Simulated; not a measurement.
# Image-sensor pixel with a pinned photodiode, signal and noise: what changes with what

A buried n layer between a heavily doped p+ surface layer and a p layer is emptied into a floating diffusion, read through a source follower with correlated double sampling (reset noise cancelled). One-dimensional abrupt junctions; no blooming, lag or crosstalk.

Parameters, values chosen for the exercise; material values close to those of silicon: temperature T = 333 K; band gap Eg = 1.13 eV; relative permittivity of the semiconductor eps_r = 11.7; conduction-band density of states at T Nc = 3.32e19 cm^-3; valence-band density of states at T Nv = 3.09e19 cm^-3; photodiode area A = 2.8 um^2; doping of the buried n layer Nn = 1.3e17 cm^-3; thickness of that layer a = 200 nm; doping of the p layer below Np = 1e16 cm^-3; built-in voltage Vb = 0.8 V; floating-diffusion capacitance Cf = 1 fF; usable swing of the floating diffusion dV = 1 V; source-follower gain As = 0.92; read noise at the output vn = 230 uV; absorption coefficient (light near 450 nm) al = 2.58 1/um; optical loss before the silicon Rf = 0.15; dead layer x1 = 0.06 um; depth of collection x2 = 3 um; generation lifetime tg = 0.0032 s; depleted depth Wd = 0.9 um; diffusion dark flux per ni^2 Jd = 3.8e6 x 1e-20 cm^4/s; gain non-uniformity pr = 0.9 %; exposure ti = 1 ms; photons on the photodiode per exposure Ph = 96.

Constants: q = 1.602176634e-19 C, kB = 1.380649e-23 J/K, Vt = kB T/q, eps0 = 8.8541878128e-14 F/cm where lengths are in cm. Results are converted to the units shown.

Each table varies one quantity; the others keep the values above.

## Effect of the floating-diffusion capacitance

With k = 1 + Nn/Np, the two depletion regions meet at depth x = a sqrt(k)/(1 + sqrt(k)) from the p+ side; pinning voltage Vp = q Nn x^2/(2 eps0 eps_r) - Vb. Electrons in the diode at zero bias: Nn A [a - x0 (1 + 1/sqrt(k))], x0 = sqrt(2 eps0 eps_r Vb/(q Nn)). Floating-diffusion limit Cf dV/q; full well FW is the smaller of the two; conversion gain CG = q As/Cf; read noise in electrons vn/CG. QE = (1 - Rf)[exp(-al x1) - exp(-al x2)]. ni = sqrt(Nc Nv) exp(-Eg/(2 Vt)), Eg in volts; dark rates ni Wd A/tg (generation) and Jd ni^2 A (diffusion). Signal S = QE Ph; variance = S + dark rate x ti + (vn/CG)^2 + (pr S)^2; SNR = 20 log10(S/noise); dynamic range 20 log10(FW/noise at S = 0).

The same in every row: Vp (V) = 1.704; QE = 0.7277; dark rate (electrons/s) = 79.56.

Effect of the floating-diffusion capacitance:
```
Cf (fF)  FW (electrons)  read noise (electrons)  SNR (dB)  dynamic range (dB)
0.25               1560                  0.3901     18.40               70.21
0.41               2559                  0.6398     18.39               71.27
0.67               4182                   1.045     18.35               71.74
1.1                6866                   1.716     18.23               71.93
1.8             1.123e4                   2.809     17.95               72.00
3               1.872e4                   4.681     17.24               72.03
4.9             3.058e4                   7.646     15.79               72.04
8               3.165e4                   12.48     13.34               68.08
```

Read the table: what changes, and by how much?

As Cf goes from 0.25 to 8 fF, the SNR falls from 18.4 to 13.3 dB and the dynamic range goes from 70.2 through a maximum of 72.0 (at Cf = 4.9 fF among the rows listed) to 68.1 dB. FW rises from 1560 to 31700 electrons and the read noise rises from 0.390 to 12.5 electrons. While the floating diffusion limits FW both scale with Cf, so the dynamic range changes only through the dark shot noise, 0.28 electrons, which weighs less as the read noise grows; the diode takes over at Cf = 5.07 fF, beyond which only the noise grows.

## Effect of the absorption coefficient

Same model as above.

The same in every row: Vp (V) = 1.704; FW (electrons) = 6242; read noise (electrons) = 1.560; dark rate (electrons/s) = 79.56; dynamic range (dB) = 71.90.

Results:
```
al (1/um)       QE  SNR (dB)
0.01       0.02461    0.5862
0.027      0.06476     6.459
0.2         0.3734     15.24
0.55        0.6592     17.82
1.5         0.7674     18.50
4.1         0.6646     17.86
11          0.4393     15.99
30          0.1405     10.55
```

Estimate the missing row, al = 0.074 1/um.

Computed row:
```
al (1/um)      QE  SNR (dB)
0.074      0.1655     11.37
```

With this row back in the table: As al goes from 0.01 to 30 1/um, the SNR goes from 0.586 through a maximum of 18.5 (at al = 1.5 1/um among the rows listed) to 10.6 dB and the dynamic range stays at 71.9 dB. QE goes from 0.0246 through a maximum of 0.767 (at al = 1.5 1/um among the rows listed) to 0.141: weakly absorbed light passes through, strongly absorbed light dies in the dead layer.

## Signal-to-noise ratio against light level

conversion gain CG = q As/Cf; read noise in electrons vn/CG. Signal S = QE Ph; variance = S + dark rate x ti + (vn/CG)^2 + (pr S)^2; SNR = 20 log10(S/noise). The slope is d ln(S/noise)/d ln S.

Results:
```
Ph    S (electrons)  noise (electrons)  SNR (dB)   slope
1.4           1.019              1.880    -5.320  0.8558
4.1           2.984              2.345     2.092  0.7286
12            8.733              3.355     8.310  0.6114
36            26.20              5.364     13.78  0.5427
110           80.05              9.115     18.87  0.5120
310           225.6              15.24     23.41  0.4965
2800           2038              48.75     32.42  0.4298
8100           5895              93.34     36.01  0.3386
```

Estimate the missing row, Ph = 930.

Computed row:
```
Ph   S (electrons)  noise (electrons)  SNR (dB)   slope
930          676.8              26.77     28.06  0.4759
```

With this row back in the table: The SNR rises from -5.32 to 36.0 dB, and the slope falls from 0.856 to 0.339: 1 where read and dark noise rule, 1/2 for photon shot noise, 0 at the ceiling 1/pr = 40.9 dB. Shot noise equals the noise floor at S = 2.51 electrons and the non-uniformity at S = 12300.

Computed by a small program: `OMP_NUM_THREADS=1 python calculate.py 2630024 2630025 out.jsonl`, one thread of a shared Intel Xeon 2.30GHz, about 0.01 s for the whole run.
